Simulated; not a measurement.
Mobility limited by charged threading dislocations: one step, computed by a small program. Command: `OMP_NUM_THREADS=1 python calculate.py 3020125 3020126 out.jsonl disl walk`. One thread of a shared host (Intel(R) Xeon(R) Processor @ 2.30GHz), about 0.01 s of CPU time with the checks.

Parallel lines trap electrons, one site every c, and the current flows across them. Donors are taken as fully ionised and statistics as non-degenerate; SI units, mass times m_0.

Question. Line charge and screening. The filling is f = f_0; Read radius R = sqrt(f/(pi c N)). Free electrons n = N - f N_dis/c; screening length lambda = sqrt(eps eps_0 k_B T/(e^2 n)).

Inputs (values chosen for the exercise, modelled on ZnO):

| quantity | value | unit |
|---|---|---|
| effective mass m | 0.28 | m_0 |
| permittivity eps | 8.1 | - |
| site spacing c along the line | 5.2 | angstrom |
| largest filling f_0 | 0.64 | - |
| acceptor level E_t below the band edge | 0.91 | eV |
| dislocation density N_dis | 1.5e+09 | 1/cm^2 |
| donor density N | 1.1e+18 | 1/cm^3 |
| temperature T | 200 | K |

Band: parabolic. Filling of the line: given.

Constants: eps_0 = 8.8541878128e-12 F/m; k_B = 1.380649e-23 J/K; e = 1.602176634e-19 C.

Give: filling f; Read radius R; free electrons n; screening length lambda; share of electrons trapped.

Answer.

filling f = 0.64

Read radius R = 18.87 nm

free electrons n = 1.082e+18 1/cm^3

screening length lambda = 2.671 nm

share of electrons trapped = 1.678 %

The depleted cylinders cover 1.7 % of the area; the mean distance between lines is 258 nm. Caution: the potential of a line filled this far exceeds the acceptor depth E_t = 0.91 eV, so its own charge would keep f lower. Caution: n exceeds half of N_c, so classical statistics and Debye screening are rough. Caution: the Read radius sqrt(f/(pi c N)) exceeds three screening lengths: the line potential is not weak, and the Born approximation overstates the scattering, possibly several times.
